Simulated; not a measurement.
Gas equilibrium in the Si-H-Cl system over solid silicon: deposition, etching and selectivity: one step, computed by a small program. Command: `OMP_NUM_THREADS=1 python calculate.py 3001163 3001164 out.jsonl sicl walk`. One thread of a shared host (Intel(R) Xeon(R) Processor @ 2.30GHz), about 0.2 s of CPU time with the checks.

Ideal gas over pure silicon; species H2, HCl, SiCl4, SiHCl3, SiH2Cl2, SiCl2; Cl2 and SiH4 are negligible. Pressures in bar.

Question. Deposition or etching. (Si/Cl) in equilibrium = sum of silicon species/(sum c p). Yield = 1 - (Si/Cl)eq/(Si/Cl)feed: positive for deposition, negative for etching. The feed is at the boundary when y_s/(Cl per H2) equals the equilibrium ratio.

Inputs (values chosen for the exercise, modelled on the Si-H-Cl system): temperature T = 1230 K.

Silicon source: SiHCl3.

partial pressures (bar): H2 0.02872174, HCl 0.001074531, SiCl4 3.325942e-05, SiHCl3 4.536524e-05, SiH2Cl2 2.276973e-06, SiCl2 1.228320e-04

Si/Cl in the feed = 0.3090909

Give: Si/Cl in equilibrium; equilibrium yield; share of chlorine as HCl.

Answer.

Si/Cl in equilibrium = 0.1278

equilibrium yield = 0.5865

share of chlorine as HCl = 0.6742

Up to 59 % of the silicon fed can deposit.
